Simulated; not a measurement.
Sublimation growth of silicon carbide: vapour species, transport through an inert gas, growth rate and heat balance: one step, computed by a small program. Command: `OMP_NUM_THREADS=1 python calculate.py 3120691 3120692 out.jsonl pvt walk`. One thread of a shared host (Intel(R) Xeon(R) Processor @ 2.30GHz), about 0.01 s of CPU time with the checks.

One-dimensional transport from source to seed; both surfaces are in equilibrium with SiC and carbon. Silicon is in excess in the vapour, so the carbon flux sets the growth. Molar volume of SiC 12.47 cm^3/mol; masses 28.09, 68.18 and 52.11 g/mol for Si, Si2C and SiC2.

Question. Vapour at seed and source. log10(p_i/Pa) = A_i - B_i/T. Si/C = (p_Si + 2 p_Si2C + p_SiC2)/(p_Si2C + 2 p_SiC2); the carbon carried is p_Si2C + 2 p_SiC2.

Inputs (values chosen for the exercise, of the order of those over SiC in contact with graphite):
```
quantity,value,unit
A(Si),12.83,-
B(Si),27490,K
A(Si2C),14.86,-
B(Si2C),34110,K
A(SiC2),15.14,-
B(SiC2),34120,K
seed temperature T,2410,K
source less seed temperature,140,K
```

Give: pressures at the seed; pressures at the source; Si/C in the vapour at the seed; total at the source; ratio of carbon carried, source over seed.

Answer.

pressures at the seed (Pa): Si 26.51, Si2C 5.09, SiC2 9.60

pressures at the source (Pa): Si 112.1, Si2C 30.4, SiC2 57.5

Si/C in the vapour at the seed = 1.905

total at the source = 200.0 Pa

ratio of carbon carried, source over seed = 5.987

Si is the main species at the seed.
